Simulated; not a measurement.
Comparisons within one model: six-band k.p model of the valence band of a wurtzite crystal. A value that a table varies takes the place of the one given here.

At k = 0: E1 = D1c + D2c + Te + Le (pure HH); E2, E3 = Le + u +/- sqrt(u^2 + 2 D3c^2), u = (D1c - D2c + Te)/2, D1c = Dcr, D2c = D3c = Dso/3. The weight of LH in state 2 is fL = (E2 - Le)^2/((E2 - Le)^2 + 2 D3c^2). Relative strengths of transitions to the conduction band: for E perpendicular to c (TE) 1/2, fL/2, (1 - fL)/2; for E along c (TM) 0, 1 - fL, fL, with one momentum element for both directions.

Strain of a c-plane layer: exx = eyy = e_par, ezz = -2 (C13/C33) e_par; Le = D1 ezz + D2 (exx + eyy), Te = D3 ezz + D4 (exx + eyy).

Conduction edge: Ec = (top of the unstrained valence band) + Eg + (a1 + D1) ezz + (a2 + D2)(exx + eyy).
Constants: kB = 8.617333262e-05 eV/K.

Values chosen for the exercise (near those of AlGaN; not measured data): Dcr = -0.0611 eV (crystal-field splitting); Dso = 0.0184 eV (spin-orbit splitting); Eg = 4.65 eV (direct gap at Gamma from the top of the unstrained valence band); a1 = -4.14 eV (gap potential along c); a2 = -12 eV (gap potential in the plane); D1 = -9.41 eV; D2 = 5.72 eV; D3 = 8.67 eV; D4 = -3.98 eV; C13 = 112 GPa; C33 = 390 GPa; T = 200 K (temperature); e_par = -0.0162 (exx = eyy of a c-plane layer).

## Strain and the order of the valence edges

Edges from the unstrained top. Degree of polarisation (TE - TM)/(TE + TM), each state weighted by exp(E/kT) alone (equal densities of states).

Results:

| e_par (%) | E1 (meV) | E2 (meV) | E3 (meV) | fL | lowest transition (eV) | polarisation |
|---|---|---|---|---|---|---|
| -0.80 | -87.3 | -97.6 | -137.8 | 0.951 | 4.7755 | 0.815 |
| -0.60 | -79.5 | -86.9 | -107.1 | 0.757 | 4.7582 | 0.425 |
| -0.40 | -71.7 | -64.6 | -87.8 | 0.167 | 4.7337 | -0.252 |
| -0.20 | -63.9 | -33.0 | -77.9 | 0.039 | 4.6926 | -0.749 |
| 0.00 | -56.1 | 0.0 | -69.4 | 0.016 | 4.6500 | -0.929 |
| 0.20 | -48.3 | 33.4 | -61.3 | 0.008 | 4.6071 | -0.979 |
| 0.40 | -40.4 | 66.9 | -53.3 | 0.005 | 4.5640 | -0.992 |
| 0.60 | -32.6 | 100.5 | -45.4 | 0.004 | 4.5209 | -0.996 |
| 0.80 | -24.8 | 134.1 | -37.5 | 0.003 | 4.4777 | -0.997 |

E1 = E2 requires Dcr + Te = 0, which here falls at e_par = -0.47 %, inside the sweep: state 1 is on top for smaller e_par and state 2 beyond. The polarisation goes from +0.82 to -1.00 and changes sign between -0.60 and -0.40 %; the lowest transition moves by -186 meV per 1 % on average.

## Crystal field against spin-orbit coupling

No strain; Dcr is varied.

Results:

| Dcr (meV) | Dcr/Dso | E1 (meV) | E2 (meV) | E3 (meV) | E1 - E2 (meV) | E1 - E3 (meV) | fL |
|---|---|---|---|---|---|---|---|
| -49.1 | -2.67 | -43.0 | 1.3 | -56.6 | -44.3 | 13.6 | 0.023 |
| -24.5 | -1.33 | -18.4 | 2.3 | -32.9 | -20.7 | 14.6 | 0.065 |
| -12.3 | -0.67 | -6.2 | 3.4 | -21.9 | -9.6 | 15.7 | 0.136 |
| -6.1 | -0.33 | 0.0 | 4.5 | -16.7 | -4.5 | 16.8 | 0.212 |
| 0.0 | 0.00 | 6.1 | 6.1 | -12.3 | 0.0 | 18.4 | 0.333 |
| 6.1 | 0.33 | 12.2 | 8.7 | -8.7 | 3.6 | 20.9 | 0.499 |
| 12.3 | 0.67 | 18.4 | 12.3 | -6.1 | 6.1 | 24.6 | 0.667 |
| 24.5 | 1.33 | 30.6 | 21.8 | -3.4 | 8.8 | 34.1 | 0.863 |
| 49.1 | 2.67 | 55.2 | 44.7 | -1.7 | 10.6 | 56.9 | 0.964 |

At Dcr = 0 the cubic pattern returns: E1 = E2, E3 lies Dso = 18.4 meV lower and fL = 0.333 (1/3). For large positive Dcr, E1 - E2 tends to 2 Dso/3 = 12.3 meV (last row 10.6) and state 2 turns LH-like; for negative Dcr state 2 rises to the top and turns CH-like (98 % in the first row). In every row the two splittings add up to Dcr + Dso and multiply to (2/3) Dcr Dso.

## What each parameter does

Splittings at k = 0 under the strain, fL and the lowest transition. Each row changes one parameter from the base and keeps the others.

Results:

| case | E1 - E2 (meV) | E1 - E3 (meV) | fL | lowest transition (eV) |
|---|---|---|---|---|
| base | 11.74 | 155.18 | 0.9963 | 4.8467 |
| a2 = -14.4 eV | 11.74 | 155.18 | 0.9963 | 4.9245 |
| C13 = 89.6 GPa | 11.67 | 139.12 | 0.9953 | 4.8706 |
| e_par = -0.01944 | 11.86 | 196.99 | 0.9978 | 4.8749 |
| D3 = 10.404 eV | 11.79 | 171.26 | 0.9970 | 4.8306 |
| C33 = 312 GPa | 11.81 | 175.29 | 0.9972 | 4.8169 |
| Dso = 0.01472 eV | 9.48 | 153.76 | 0.9977 | 4.8476 |
| D1 = -11.292 eV | 11.74 | 155.18 | 0.9963 | 4.8467 |
| Dcr = -0.07332 eV | 11.69 | 143.01 | 0.9956 | 4.8588 |

The largest shifts from the base row, up to three for each result and ties (the steps differ in size, so this ranks the rows, not the parameters). E1 - E2 (meV): Dso -2.26, e_par +0.12, C13 -0.07; unchanged at the printed digits by a2 and D1. E1 - E3 (meV): e_par +41.81, C33 +20.10, D3 +16.08; unchanged at the printed digits by a2 and D1. fL: e_par +0.0015, Dso +0.0014, C13 -0.0010; unchanged at the printed digits by a2 and D1. lowest transition (eV): a2 +0.0778, C33 -0.0298, e_par +0.0281; unchanged at the printed digits by D1. D1 and D2 shift all valence edges and the conduction edge alike, so they drop out of splittings and transitions.

A small program; command `OMP_NUM_THREADS=1 python calculate.py 1080852 1080853 out.jsonl`; about 0.01 s on one thread of a shared Intel(R) Xeon(R) Processor @ 2.30GHz.
